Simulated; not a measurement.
# p-channel MOS with a buried SiGe layer: buried and surface channels, step by step

Numbers from a small program (`OMP_NUM_THREADS=1 python calculate.py 2042035 2042036 out.jsonl`; about 0.02 s on one thread of a shared Intel Xeon 2.30GHz). Printed values are rounded.

Gate, insulator, undoped silicon cap (tc), undoped SiGe layer (tw), n-type body with full ionisation. One permittivity for all semiconductor layers. u is the upward band bending at the top of the SiGe layer, where the buried holes p2 sit as a sheet; the surface holes p1 sit at the insulator. Each sheet is one two-dimensional band: p = D Vt ln(1 + exp(eta)), D = m m0 q/(pi hbar^2). E0 = Eg - Vt ln(Nc/Nd) is the height of the Fermi level above the valence edge in the neutral body. Cox = eps0 eox/tox.

Inputs (values chosen for the exercise); band and dielectric values close to those of silicon:
```
symbol    value        unit                                                                 meaning
T           250           K                                                             temperature
Eg          1.1          eV                                                                band gap
eps_r      11.9                                                               relative permittivity
Nc      2.15e19       cm^-3                                  conduction-band density of states at T
eox        24.5              relative permittivity of the gate insulator (close to zirconium oxide)
tox         3.3          nm                                                     insulator thickness
Nd       1.5e17       cm^-3                             donor density of the body below the channel
Vfb         0.8           V                                                       flat-band voltage
x          0.43                                              germanium fraction of the buried layer
kv         0.74          eV                                       valence-band offset per unit of x
tc            1          nm                                                   silicon cap thickness
tw         10.4          nm                                             thickness of the SiGe layer
m1          0.6          m0                          density-of-states mass of holes at the surface
m2         0.37          m0                             density-of-states mass of holes in the SiGe
u1           97  cm^2/(V s)                                            hole mobility at the surface
u2          280  cm^2/(V s)                                               hole mobility in the SiGe
Eq         0.05          eV                       quantisation energy, taken equal in both channels
Vg         -0.2           V                                                            gate voltage
```

Constants: q = 1.602176634e-19 C, kB = 1.380649e-23 J/K, hbar = 1.054571817e-34 J s, m0 = 9.1093837015e-31 kg, Vt = kB T/q, eps0 = 8.8541878128e-14 F/cm where lengths are in cm. Results are converted to the units shown.

Range of the model: Fixed quantisation energies and sheet charges are rough: real levels rise with the field, and thin caps let the two channels merge.

## Starting value

u = 0.78 V.

u at the start = 0.78 V

## Iteration 1: new u

Depletion below the SiGe: u - Vt = q Nd W^2/(2 eps0 eps_r) + q Nd W tw/(eps0 eps_r); N_dep = Nd W; eta2 = (u + kv x - Eq - E0)/Vt; us = u + q (N_dep + p2) tc/(eps0 eps_r); eta1 = (us - Eq - E0)/Vt; Vg = Vfb - us - q (N_dep + p1 + p2)/Cox. Newton step u(new) = u - (Vg(u) - Vg)/s, s = dVg/du by central differences over 1e-6 V.

W = 71.8111 nm
N_dep = 1.07717e12 cm^-2
p2 = 8.77432e12 cm^-2
us = 0.929802 V
p1 = 2.80915e10 cm^-2
Vg(u) = -0.370597 V
s = -6.81159
u after iteration 1 = 0.754955 V

## Iteration 2: new u

As before.

W = 70.4645 nm
N_dep = 1.05697e12 cm^-2
p2 = 5.39070e12 cm^-2
us = 0.852998 V
p1 = 7.96860e8 cm^-2
Vg(u) = -0.210167 V
s = -5.94027
u after iteration 2 = 0.753243 V

## Iteration 3: new u

As before.

W = 70.3716 nm
N_dep = 1.05557e12 cm^-2
p2 = 5.18027e12 cm^-2
us = 0.848066 V
p1 = 6.33803e8 cm^-2
Vg(u) = -0.200068 V
s = -5.86069
u after iteration 3 = 0.753232 V

## Course of the iteration

Stop when the step is below 1e-10 V, or after 40 iterations.

Course of the iteration:
```
iteration  u before the step (V)   step (V)
1                           0.78    -0.0250
2                       0.754955   -1.71e-3
3                       0.753243   -1.15e-5
4                       0.753232  -5.40e-10
5                       0.753232          0
```

Converged in 5 iterations.

## Hole sheets and mean mobility

converged u = 0.753232 V

Depletion below the SiGe: u - Vt = q Nd W^2/(2 eps0 eps_r) + q Nd W tw/(eps0 eps_r); N_dep = Nd W; eta2 = (u + kv x - Eq - E0)/Vt; us = u + q (N_dep + p2) tc/(eps0 eps_r); eta1 = (us - Eq - E0)/Vt; Vg = Vfb - us - q (N_dep + p1 + p2)/Cox. Share p2/(p1 + p2); mean mobility (u1 p1 + u2 p2)/(p1 + p2); field in the cap q (N_dep + p2)/(eps0 eps_r).

p2 = 5.17887e12 cm^-2
p1 = 6.32831e8 cm^-2
share in the SiGe = 99.9878 %
mean mobility = 279.978 cm^2/(V s)
field in the cap = 0.948007 MV/cm
drop across the cap = 0.0948007 V

The drop across the cap is 0.298 of the offset kv x = 0.318 eV, so the surface is the shallower well for holes.
